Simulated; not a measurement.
Charge stability of a double quantum dot, constant-interaction model with a charge sensor: from two dots to one.

Capacitance matrix C = [[C1, -Cm], [-Cm, C2]], C1 = G1 + X1 + Cm + L1, C2 = G2 + X2 + Cm + L2. Gate charges n1 = (G1 V1 + X1 V2)/q, n2 = (X2 V1 + G2 V2)/q. The state (N1, N2) has U = (1/2) d^T E d with d = (N1 - n1, N2 - n2) and E = q^2 C^(-1). Leads at 0 V; no tunnel coupling, spin or level spacing. The sensor reads s1 <N1> + s2 <N2>.

The states (0,0), (1,0), (0,1) meet where E n = (EC1/2, EC2/2), and (1,1), (1,0), (0,1) where E n = (EC1/2 + ECm, EC2/2 + ECm); the gate voltages follow from n.

Values chosen for this exercise:
- G1 = 16 aF (gate 1 to dot 1)
- G2 = 20 aF (gate 2 to dot 2)
- X1 = 2.6 aF (gate 2 to dot 1)
- X2 = 2.9 aF (gate 1 to dot 2)
- L1 = 54 aF (dot 1 to leads and ground)
- L2 = 45 aF (dot 2 to leads and ground)

Constants: q = 1.602176634e-19 C. Results are converted to the units shown.

Result of one run:
```
Cm (aF)  EC1 (meV)  ECm (meV)  ECm/EC1  separation of the triple points in n1 + n2
23           1.785     0.4515   0.2530                                      0.3960
```

What becomes of these results when the between the dots Cm is changed from 23 to 61 aF, all else the same?

Result of the changed run:
```
Cm (aF)  EC1 (meV)  ECm (meV)  ECm/EC1  separation of the triple points in n1 + n2
61           1.530     0.7239   0.4732                                      0.6348
```

The whole series:
```
Cm (aF)  EC1 (meV)  ECm (meV)  ECm/EC1  separation of the triple points in n1 + n2
1.3          2.169    0.04074  0.01879                                     0.03573
3.3          2.115    0.09803  0.04635                                     0.08597
8.7          1.995     0.2266   0.1136                                      0.1987
23           1.785     0.4515   0.2530                                      0.3960
61           1.530     0.7239   0.4732                                      0.6348
160          1.332     0.9353   0.7021                                      0.8202
420          1.223      1.052   0.8608                                      0.9229
1100         1.173      1.105   0.9419                                      0.9691
```

ECm/EC1 rises from 0.0188 to 0.942 (it equals Cm/C2), and the separation rises from 0.0357 to 0.969. Zero means a square lattice of independent dots; 1 means parallel lines one electron apart, as for a single large dot. EC1 falls from 2.17 to 1.17 meV.

A small program, `OMP_NUM_THREADS=1 python calculate.py 2470118 2470119 out.jsonl`; Intel Xeon 2.30GHz, shared host, one thread, about 0.01 s.
